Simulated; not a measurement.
# Inputs raised by 2 %, one at a time

Model: transient enhanced diffusion after implantation: plus-n interstitials, dissolving clusters and loss to the surface. Computed by a small Python program. Command: `OMP_NUM_THREADS=1 python calculate.py 3005829 3005830 out.jsonl ted sens`. One thread of a shared host (Intel(R) Xeon(R) Processor @ 2.30GHz), about 0.01 s of CPU time with the checks.

The implant leaves n Q interstitials in clusters at depth R_p. While clusters last they hold the free interstitials at a supersaturation S = C_I/C_I*; interstitials drain to the surface, and the part f_I of the dopant diffusion that uses interstitials speeds up in proportion to S.

Inputs (values chosen for the exercise, modelled on phosphorus in silicon): dopant prefactor D0 = 5.18 cm^2/s; dopant activation energy E = 3.71 eV; interstitial share f_I of the diffusion = 1; prefactor of D_I C_I* = 2e+26 1/(cm s); activation energy of D_I C_I* = 4.98 eV; prefactor S0 of the supersaturation = 6.9e-05; energy E_S of the supersaturation = 1.61 eV; implant dose Q = 3.5e+13 1/cm^2; interstitials kept per ion n = 1.2; depth of the damage R_p = 12 nm; surface recombination length L_s = 12 nm; starting width of the dopant profile sigma_0 = 23 nm; anneal (peak) temperature T = 1025 C; hold time t = 2600 s.

Anneal: isothermal.

Constants: k_B = 8.617333262e-05 eV/K.

Method:
- D* = D0 exp(-E/(k_B T)); D_I C_I* = P0 exp(-E_I/(k_B T)); S = 1 + S0 exp(E_S/(k_B T)); flux to the surface J = D_I C_I* (S - 1)/(R_p + L_s); D/D* = f_I S + (1 - f_I)/S, taking vacancies as depleted to 1/S. 1 nm = 1e-7 cm.
- Temperatures in kelvin are T(C) + 273.15.
- The clusters last tau = n Q/J. If they dissolve fully at this T, the extra budget is (D/D* - 1) D* tau.
- Isothermal: T is constant for the time t. Integrate dN/dt = -J while N > 0 from N = n Q, and d(Dt)/dt = D* (D/D*) while N > 0, D* afterwards; sigma^2 = sigma_0^2 + 2 (Dt).

Runs:
```
input moved                                           from         to  final width sigma (nm)  duration tau (s)  extra budget if complete (cm^2)  enhancement D/D*
base run                                                 -          -                  105.91          0.088482                       2.2246e-13            123.83
prefactor of D_I C_I* (1/(cm s))                     2e+26   2.04e+26                  105.91          0.086747                       2.1810e-13            123.83
prefactor S0 of the supersaturation                6.9e-05  7.038e-05                  105.91          0.086747                       2.2246e-13            126.29
implant dose Q (1/cm^2)                            3.5e+13   3.57e+13                  105.91          0.090252                       2.2691e-13            123.83
surface recombination length L_s (nm)                   12      12.24                  105.91          0.089367                       2.2468e-13            123.83
hold time t (s)                                       2600       2652                  106.91          0.088482                       2.2246e-13            123.83
starting width of the dopant profile sigma_0 (nm)       23      23.46                  106.01          0.088482                       2.2246e-13            123.83
```

Exponents ln(y'/y) / ln(x'/x):
```
input                                         final width sigma  duration tau  extra budget if complete  enhancement D/D*
prefactor of D_I C_I*                                    -0.002        -1.000                    -1.000             0.000
prefactor S0 of the supersaturation                       0.000        -1.000                     0.000             0.992
implant dose Q                                            0.002         1.000                     1.000             0.000
surface recombination length L_s                          0.001         0.502                     0.502             0.000
hold time t                                               0.475         0.000                     0.000             0.000
starting width of the dopant profile sigma_0              0.048         0.000                     0.000             0.000
```

Among the inputs moved here: final width sigma answers most in size to hold time t (exponent +0.475), next to starting width of the dopant profile sigma_0 (+0.048); its exponent is below 0.0005 for prefactor S0 of the supersaturation. Duration tau answers most in size to prefactor of D_I C_I* (exponent -1.000), and about equally to prefactor S0 of the supersaturation (-1.000), implant dose Q (+1.000); its exponent is below 0.0005 for hold time t, starting width of the dopant profile sigma_0. Its exponent -1.000 in prefactor S0 of the supersaturation: the flux follows S. Its exponent +1.000 in implant dose Q: the clusters drain at a fixed flux. Extra budget if complete answers most in size to prefactor of D_I C_I* (exponent -1.000), and about equally to implant dose Q (+1.000); its exponent is below 0.0005 for prefactor S0 of the supersaturation, hold time t, starting width of the dopant profile sigma_0. Its exponent -1.000 in prefactor of D_I C_I*: faster interstitial transport shortens the transient. Its exponent 0.000 in prefactor S0 of the supersaturation: a higher S acts more strongly but for a shorter time. Enhancement D/D* answers most in size to prefactor S0 of the supersaturation (exponent +0.992); its exponent is below 0.0005 for prefactor of D_I C_I*, implant dose Q, surface recombination length L_s, hold time t, starting width of the dopant profile sigma_0.

Caution (all rows): a constant S is a simplification: real clusters ripen, so S falls during the anneal; extrinsic diffusion, dopant clustering and the effect of the surface on the dopant profile are ignored.
